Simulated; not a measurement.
Band-to-band tunnelling and avalanche in a reverse-biased abrupt junction. Changing the temperature T. Computed by a small Python program. Command: `OMP_NUM_THREADS=1 python calculate.py 3030108 3030109 out.jsonl zener sweep`. One thread of a shared host (Intel(R) Xeon(R) Processor @ 2.30GHz), about 0.03 s of CPU time with the checks.

Direct Kane tunnelling in the local field (for indirect gaps the mass is an effective fit) and one ionisation coefficient for both carriers. N is the doping of the light side, or N_A N_D/(N_A + N_D) for the symmetric junction; the built-in voltage is taken as E_g/e.

Inputs (values chosen for the exercise, modelled on SiGe):
```
quantity,value,unit
"band gap at 300 K, E_g",0.901,eV
"gap narrowing with temperature, -dE_g/dT",0.32,meV/K
reduced tunnelling mass m_r,0.14,m_0
permittivity eps,13.5,-
ionisation prefactor a,3.2e+06,1/cm
"ionisation field at 300 K, b",1.54e+06,V/cm
relative rise of b with temperature,5.2,1e-4/K
effective doping N,9.4e+17,1/cm^3
reverse bias V_R,0.71,V
"current density that defines tunnel breakdown, J_0",1,A/cm^2
```

Junction: one-sided.

Constants: eps_0 = 8.8541878128e-12 F/m; e = 1.602176634e-19 C; m_0 = 9.1093837015e-31 kg; hbar = 1.054571817e-34 J s.

Method:
- E_g(T) = E_g - (T - 300 K)(-dE_g/dT); b(T) = b [1 + (rise)(T - 300 K)]; w = sqrt(2 eps eps_0 (V_R + E_g/e)/(e N)); F_m = 2 (V_R + E_g/e)/w; the field falls linearly from F_m to 0 across w.
- Kane: G(F) = A F^2 exp(-B/F), A = e^2 sqrt(m_r)/(18 pi hbar^2 sqrt(E_g)), B = pi sqrt(m_r) E_g^(3/2)/(2 e hbar), SI units; J = e int G dx x V_R/(V_R + E_g/e), the last factor making J vanish at zero bias; int G dx = (w/F_m) int_0^F_m G dF by 64 Gauss-Legendre points.
- Avalanche: I = (w/F_m) int_0^F_m a exp(-b/F) dF by 64 Gauss-Legendre points, M = 1/(1 - I), breakdown at I = 1.
- V_Z solves J = J_0 and V_A solves I = 1; the lower one is the breakdown voltage; temperature coefficients by a central difference of +/- 10 K.

One run for each value:
```
temperature T (K),tunnel current density (A/cm^2),tunnel breakdown V_Z (V),avalanche breakdown V_A (V)
150,9.622e-08,4.279,1.553
200,1.833e-07,4.070,1.669
250,3.489e-07,3.868,1.786
300,6.636e-07,3.671,1.905
350,1.261e-06,3.481,2.025
400,2.394e-06,3.297,2.146
450,4.540e-06,3.118,2.268
```

Over the rows, tunnel current density (A/cm^2) rises from 9.62e-8 to 4.54e-6 (exponent d ln y / d ln x 2.2 between the first rows and 5.4 between the last); tunnel breakdown V_Z (V) falls from 4.28 to 3.12 (exponent d ln y / d ln x -0.17 between the first rows and -0.47 between the last); avalanche breakdown V_A (V) rises from 1.55 to 2.27 (exponent d ln y / d ln x 0.25 between the first rows and 0.47 between the last). J changes by a factor 47.2 over 300 K, only through E_g; a current activated by half the gap at 300 K would change by about 1e10.

Caution (all rows): V_A is below about 5 E_g/e, where the local law understates it, since it ignores the distance a carrier needs to reach the ionisation energy.

Extremes, crossings and ranges named in words are read from the listed rows.
